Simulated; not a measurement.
Gas equilibrium in the Si-H-Cl system over solid silicon: deposition, etching and selectivity. Changing the HCl per H2 in the feed y_h. Computed by a small Python program. Command: `OMP_NUM_THREADS=1 python calculate.py 3002753 3002754 out.jsonl sicl sweep`. One thread of a shared host (Intel(R) Xeon(R) Processor @ 2.30GHz), about 0.2 s of CPU time with the checks.

Ideal gas over pure silicon; species H2, HCl, SiCl4, SiHCl3, SiH2Cl2, SiCl2; Cl2 and SiH4 are negligible. Pressures in bar.

Inputs (values chosen for the exercise, modelled on the Si-H-Cl system): temperature T = 1510 K; pressure p = 1 bar; source per H2 in the feed y_s = 0.004; start: log10 p(HCl)/bar = -3; largest number of steps = 60.

Silicon source: SiCl4.

dH of formation from Si, H2, Cl2 (kJ/mol): HCl -94.94, SiCl4 -656.3, SiHCl3 -495.2, SiH2Cl2 -326.8, SiCl2 -170.7

dS of formation (J/(mol K)): HCl 6.11, SiCl4 -128, SiHCl3 -102, SiH2Cl2 -92, SiCl2 36.4

Constants: R = 8.314462618 J/(mol K).

Method:
- Per H2: Cl = 4 y_s + y_h, H = 2 + y_h, Si = y_s. Cl/H is conserved; Si/Cl is not.
- K_i = exp[-(dH_i - T dS_i)/(R T)]. Eliminating Cl2 with HCl, a species SiH_a Cl_c has p = K_i K_HCl^(-c) p(HCl)^c p(H2)^((a - c)/2) =: Q_i p(HCl)^c p(H2)^((a - c)/2).
- Two unknowns: for a trial p(HCl), p(H2) follows from the sum of pressures = p; the residual is r = log10[(sum c p)/(2 p(H2) + sum a p)] - log10(Cl/H), the sums running over all species with c chlorine and a hydrogen atoms, HCl included.
- Newton steps in log10 p(HCl) with a backward difference of 1e-6; where no p(H2) fits (a dash) the trial is lowered by 0.5 and later steps stay below it, by halving; the larger root for p(H2) is taken; stop at |r| < 1e-10.
- (Si/Cl) in equilibrium = sum of silicon species/(sum c p). Yield = 1 - (Si/Cl)eq/(Si/Cl)feed: positive for deposition, negative for etching. The feed is at the boundary when y_s/(Cl per H2) equals the equilibrium ratio.

One run for each value:
```
HCl per H2 in the feed y_h  equilibrium yield  Si/Cl in equilibrium  Si/Cl in the feed  share of chlorine as HCl
0.0008                              7.601e-01                0.0571             0.2381                    0.8836
0.0016                              7.391e-01                0.0593             0.2273                    0.8791
0.0030                              7.005e-01                0.0630             0.2105                    0.8713
0.0058                              6.174e-01                0.0702             0.1835                    0.8562
0.0110                              4.434e-01                0.0825             0.1481                    0.8303
0.0220                              5.058e-03                0.1047             0.1053                    0.7823
0.0430                             -1.026e+00                0.1374             0.0678                    0.7097
0.0830                             -3.416e+00                0.1784             0.0404                    0.6130
0.1600                             -8.757e+00                0.2218             0.0227                    0.5018
```

Over the rows, equilibrium yield falls from 0.760 to -8.76; Si/Cl in equilibrium rises from 0.0571 to 0.222 (exponent d ln y / d ln x 0.054 between the first rows and 0.33 between the last); Si/Cl in the feed falls from 0.238 to 0.0227 (exponent d ln y / d ln x -0.067 between the first rows and -0.88 between the last). Added HCl lowers Si/Cl of the feed, which meets that of the equilibrium between y_h = 0.022 and 0.043, the boundary between growth and etching.
